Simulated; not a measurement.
What moves the results: k.p theory built from an empirical-pseudopotential calculation at Gamma. A value that a table varies takes the place of the one given here.

Empirical pseudopotential on the fcc lattice, atoms at +/- tau, tau = a (1,1,1)/8, no spin-orbit coupling. H(G,G') = c (2 pi/a)^2 |k + G|^2 delta + VS(q) cos(q.tau) + i VA(q) sin(q.tau), q = G - G', c = hbar^2/2m0; k and G in units of 2 pi/a; VS at |q|^2 = 3, 8, 11 and VA at 3, 4, 11, in rydberg, zero elsewhere. The basis is fixed: all 59 G with |G|^2 up to Gcut. Energies are counted from the fourth level at Gamma.

k.p in the lowest n states at Gamma: H_nm = (E_n + c k^2) delta + 2 c k.<n|G|m>, k in 1/angstrom; with all states of the basis it is exact.

Empirical pseudopotential on the fcc lattice, atoms at +/- tau, tau = a (1,1,1)/8, no spin-orbit coupling. H(G,G') = c (2 pi/a)^2 |k + G|^2 delta + VS(q) cos(q.tau) + i VA(q) sin(q.tau), q = G - G', c = hbar^2/2m0; k and G in units of 2 pi/a; VS at |q|^2 = 3, 8, 11 and VA at 3, 4, 11, in rydberg, zero elsewhere. The basis holds all G with |G|^2 up to a cut-off. Energies are counted from the fourth level at Gamma.

For a multiplet A of d_A states, W(B) = (4 c/(3 d_A)) sum over n in A, m in B and i = x, y, z of |<n|G_i|m>|^2 (G in 1/angstrom, <n|G_i|m> = sum_G c_n(G)* G_i c_m(G)); the mean inverse mass of A is 1 + sum_B W(B)/(E_A - E_B). Multiplets with W = 0 are left out.

Valence parameters: D(u) = c + 4 c^2 sum_m <n|u.G|m><m|u.G|n'>/(0 - E_m) on the valence triplet, in units of c, has eigenvalues L, M, M along [100] and (L + 2M + 2N)/3, (L + 2M - N)/3 twice along [111]; g1 = -(L + 2M)/3, g2 = -(L - M)/6, g3 = -N/6.

Constants: hbar^2/2m0 = 3.80998211 eV angstrom^2; Ry = 13.60569312 eV.

Parameters, chosen for this exercise (near those of GaAs; the results hold for these values, not for the real material):
```
symbol  value                  unit        meaning
a       5.635                  angstrom    lattice constant
VS      (-0.225, 0.01, 0.059)  Ry          symmetric form factors
VA      (0.072, 0.05, 0.011)   Ry          antisymmetric form factors
Gcut    12                     (2 pi/a)^2  largest |G|^2 of the fixed basis
VS3     -0.225                 Ry
VS8     0.01                   Ry
VS11    0.059                  Ry
VA3     0.072                  Ry
VA4     0.05                   Ry
VA11    0.011                  Ry
```

## How many bands a k.p model needs: band 5 from Gamma to X

Band 5 (counted from below) at k = f (1, 0, 0) 2 pi/a; n ends on whole multiplets.

Energies (eV):
```
f      n = 8  n = 15  n = 27  n = 59 (exact)
0.000  1.361   1.361   1.361           1.361
0.125  2.106   2.067   2.066           2.066
0.250  3.418   3.126   3.122           3.121
0.375  4.940   2.945   2.926           2.923
0.500  5.668   2.447   2.411           2.405
0.625  6.389   2.072   2.013           2.005
0.750  7.269   1.847   1.757           1.746
0.875  8.308   1.779   1.647           1.631
1.000  9.506   1.803   1.646           1.612
```

What does this show?

With n = 8 the band stays within 0.05 eV of the exact one up to f = 0.125 (error at X: +7.894 eV). With n = 15 the band stays within 0.05 eV of the exact one up to f = 0.500 (error at X: +0.191 eV). With n = 27 the band stays within 0.05 eV of the exact one over the whole line (error at X: +0.034 eV). A smaller basis can only raise a level. The exact band has its minimum on these points at f = 0.000; n = 8 puts it at f = 0.000.

## Convergence with the plane-wave basis

E_s is the lowest empty singlet, Ep its W to the valence triplet, m its mass.

Results:
```
cut-off  plane waves  E_s (eV)  Ep (eV)  m (m0)    g1    g2    g3
8                 27     1.314    17.96  0.0683  6.19  1.92  2.68
11                51     1.325    18.30  0.0677  6.20  2.03  2.65
12                59     1.361    18.29  0.0695  6.15  1.94  2.61
16                65     1.361    18.31  0.0694  6.17  1.94  2.61
19                89     1.360    18.30  0.0694  6.17  1.95  2.61
20               113     1.365    18.30  0.0696  6.15  1.93  2.60
24               137     1.366    18.30  0.0697  6.15  1.93  2.60
```

What can be read from the table?

Against the last row, E_s errs most, by -0.053 eV, at cut-off 8, and by -0.001 eV in the last row but one. Ep varies by 1.9 % over the table and m by 2.8 %: the mass, near E_s/Ep, inherits the errors of both. Local form factors fix the converged values only roughly. The gap is a difference of two levels, so it need not converge steadily, and here it does not.

## What each form factor does (empirical-pseudopotential levels)

Lowest empty singlet and triplet at Gamma and the valence width there (fixed basis); lowest empty level at X = (1,0,0) and L = (1/2,1/2,1/2) from the valence top, these levels and that top with all |k + G|^2 up to 21. Singlet and triplet count orbital degeneracy. VS3 is VS at |q|^2 = 3, and so on. The row for a keeps the form factors fixed, so it is no model of a real expansion, which changes them too. Each row changes one parameter from the base and keeps the others.

Results:
```
case                singlet (eV)  triplet (eV)  X (eV)  L (eV)  width (eV)
base                       1.361         4.387   1.591   1.577      12.352
a = 5.691 angstrom         1.403         4.412   1.726   1.661      12.088
VS3 = -0.235 Ry            1.348         4.520   1.847   1.684      12.343
VS8 = 0 Ry                 0.914         4.471   1.551   1.363      12.504
VS11 = 0.049 Ry            0.875         4.232   1.352   1.257      12.553
VA3 = 0.062 Ry             1.278         4.271   1.389   1.491      12.325
VA4 = 0.04 Ry              1.362         4.205   1.607   1.414      12.326
VA11 = 0.001 Ry            1.593         4.393   1.711   1.654      12.268
```

What can be read from the table?

The largest shifts from the base row, up to three for each result and ties (the steps differ in size, so this ranks the rows, not the parameters). singlet (eV): VS11 -0.487, VS8 -0.447, VA11 +0.232. triplet (eV): VA4 -0.183, VS11 -0.155, VS3 +0.133. X (eV): VS3 +0.256, VS11 -0.239, VA3 -0.202. L (eV): VS11 -0.320, VS8 -0.214, VA4 -0.163. width (eV): a -0.263, VS11 +0.202, VS8 +0.152.

A small program; command `OMP_NUM_THREADS=1 python calculate.py 1050303 1050304 out.jsonl`; about 0.3 s on one thread of a shared Intel(R) Xeon(R) Processor @ 2.30GHz.
